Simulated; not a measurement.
Inside a calculation. Model: Monte Carlo simulation of one carrier in a uniform electric field. Computed by a small Python program that keeps every step. Command: `OMP_NUM_THREADS=1 python calculate.py 3025422 3025423 out.jsonl mcfl walk`. One thread of a shared host (Intel(R) Xeon(R) Processor @ 2.30GHz), about 3 s of CPU time with the checks. Intermediate numbers are printed to about 6 digits and carried at full precision; extremes and crossings named in words are read from the listed rows.

The force e F acts along +z. Flights end at the constant total rate Gamma; the part of Gamma that the real rates do not fill is self-scattering, which leaves k unchanged. One valley, no impurities and no intervalley scattering.

Inputs (values chosen for the exercise, modelled on ZnSe):
```
quantity                                             value    unit
effective mass m                                     0.159     m_0
non-parabolicity alpha                                0.26    1/eV
static permittivity eps_s                              8.7       -
high-frequency permittivity eps_inf                    5.9       -
density rho                                           5270  kg/m^3
sound velocity v_l                                    4810     m/s
acoustic deformation potential D_A                     6.7      eV
optical phonon energy hbar w                          31.5     meV
lattice temperature T                                  350       K
electric field F                                      0.36   kV/cm
energy E_max up to which Gamma must cover the rates    0.4      eV
seed of the random numbers                           73704       -
```

Crystal: polar. Band: Kane.

starting wave vector (1/nm): -0.047  0.21  0.28

Constants: k_B = 1.380649e-23 J/K; e = 1.602176634e-19 C; hbar = 1.054571817e-34 J s; m_0 = 9.1093837015e-31 kg; hbar = 6.582119569e-16 eV s; eps_0 = 8.8541878128e-12 F/m; k_B = 8.617333262e-05 eV/K.

## Total rate Gamma

Kane band: hbar^2 k^2/(2 m) = E (1 + alpha E), speed v = hbar k/(m (1 + 2 alpha E)), states per spin, volume and energy g(E) = m k (1 + 2 alpha E)/(2 pi^2 hbar^2); overlap factors are set to 1. Masses are multiplied by m_0 and all formulas are in SI units. Phonon occupation N_q = 1/(exp(hbar w/(k_B T)) - 1). Acoustic deformation potential (elastic, equipartition, absorption and emission together): 1/tau = 2 pi k_B T D_A^2 g(E)/(hbar rho v_l^2). Polar optical, unscreened: W = e^2 w (1/eps_inf - 1/eps_s) m (1 + 2 alpha E') ln|(k + k')/(k - k')| / (4 pi eps_0 hbar^2 k), times N_q for absorption (E' = E + hbar w) and N_q + 1 for emission (E' = E - hbar w > 0), with alpha = 0 for a parabolic band; mean cosine of the angle <cos> = (k^2 + k'^2)/(2 k k') - 1/ln|(k + k')/(k - k')|. Gamma is 1.05 times the largest total rate on the grid E = (j + 1/2) E_max/400, j = 0..399.

largest total rate = 64.5248 1e12/s

energy of the largest rate = 99.5 meV

Gamma = 67.7510 1e12/s

## Flight 1

Random numbers (0.02 to 0.98, from up to 60 sets tried for early real events), one row a flight:
```
       r1      r2      r3      r4
1  0.9328  0.2536  0.0871  0.2065
2  0.2762  0.5352  0.7677  0.3978
3  0.9041  0.4806  0.1761  0.1953
4  0.8358  0.1348  0.7438  0.9118
5  0.5319  0.8559  0.4250  0.8460
6  0.8230  0.9092  0.2477  0.3305
7  0.2887  0.2690  0.0943  0.0338
```

Flight: t = -ln(r1)/Gamma; k_z grows by e F t/hbar; E follows from the band; dz = (E_end - E_start)/(e F). Use row 1 of the random numbers.

flight time t = 1.02677 fs

k at the end of the flight (1/nm): -0.047000  0.210000  0.280056

energy at the end = 29.6617 meV

displacement dz = 0.206166 nm

## Scattering event 1

Choice: with cumulative rates in the order acoustic, absorption, emission, the process is the first whose sum exceeds r2 Gamma; if none, self-scattering. Final state: E' = E, E + hbar w or E - hbar w gives k'. Isotropic processes: cos(theta) = 1 - 2 r3 from the z axis, phi = 2 pi r4, k' (sin theta cos phi, sin theta sin phi, cos theta). Polar processes: cos(b) = [1 + xi - (1 + 2 xi)^r3]/xi, xi = 2 k k'/(k - k')^2, b from the old direction n; new direction cos b n + sin b (cos phi e1 + sin phi e2), e1 = (z x n)/|z x n|, e2 = n x e1.

cumulative rates (1e12/s): acoustic 0.6438, absorption 21.9160, emission 21.9160

r2 Gamma = 17.1817 1e12/s

Process chosen: absorption

k after event 1, the start of the next flight (1/nm): -0.076776  0.207461  0.458658

## Flight 2

Use row 2 of the random numbers.

flight time t = 18.9906 fs

k at the end of the flight (1/nm): -0.076776  0.207461  0.459697

energy at the end = 61.3833 meV

displacement dz = 6.15300 nm

## Scattering event 2

The formulas are those given above.

cumulative rates (1e12/s): acoustic 0.9451, absorption 20.6555, emission 61.9693

r2 Gamma = 36.2603 1e12/s

Process chosen: emission

k after event 2, the start of the next flight (1/nm): 0.322392  -0.060671  0.134394

## All printed flights

Drift estimate: sum dz / sum t.

Flights:
```
flight   t (fs)  E at the end (meV)   dz (nm)          process  k_x (1/nm)  k_y (1/nm)  k_z (1/nm)
1        1.0268             29.6617   0.20617       absorption   -0.076776    0.207461    0.458658
2       18.9906             61.3833   6.15300         emission    0.322392   -0.060671    0.134394
3        1.4880             29.8884   0.14342  self-scattering    0.322392   -0.060671    0.134476
4        2.6474             29.8976   0.25538       absorption    0.273206    0.380341   -0.202526
5        9.3179             61.3497  -1.32984         emission    0.003283    0.220531   -0.277295
6        2.8752             29.8292  -0.57147  self-scattering    0.003283    0.220531   -0.277138
7       18.3373             29.6982  -3.63717       absorption   -0.107307    0.330253   -0.372662
```

drift estimate from these flights = 22301.0 m/s

2 of the 7 flights end in self-scattering. So few flights say little about the drift velocity: the estimate is noise at this length.

## Low-field mobility from the linear Boltzmann equation

On the grid E_j = (j + 1/2) hbar w/12 up to 20 k_B T + 2 hbar w, solve (sum of rates) l(E) = v(E) + W_abs <cos> l(E + hbar w) + W_em <cos> l(E - hbar w); mu_0 = e sum g v l exp(-E/k_B T)/(3 k_B T sum g exp(-E/k_B T)).

low-field mobility mu_0 = 446.217 cm^2/(V s)

## Long runs: velocity against field

Each row: 250 carriers from a thermal start, 1600 flights each, the first half discarded, random numbers not printed; the error is the standard error over ten groups; the mean energy is taken at the ends of flights, which sample time evenly. Fields at which more than 0.02 % of the events exceed Gamma are left out.

Monte Carlo results:
```
F (kV/cm)  drift velocity (1e5 m/s)  error (1e5 m/s)  mu_0 F (1e5 m/s)  mean energy (meV)  real events (%)
0.09                      -0.000722           0.0077         0.0040160               46.0             62.8
0.18                       0.004430           0.0096         0.0080319               46.2             62.7
0.36                       0.011100           0.0099         0.0160638               46.3             62.7
0.72                       0.027900           0.0089         0.0321276               46.1             62.7
1.40                       0.055600           0.0080         0.0624704               46.2             62.8
```

At the lowest field the drift velocity is -0.18 +/- 1.92 of the ohmic value mu_0 F, at the highest 0.89 +/- 0.13. The mean energy stays at 46 meV against the parabolic-band thermal value 3 k_B T/2 = 45 meV: the curve ends near the ohmic line. Only 63 to 63 % of the events are real; the rest is the price of a constant Gamma.

Checks made by the program: energy gained in the printed flights against e F dz (relative difference 3e-10).
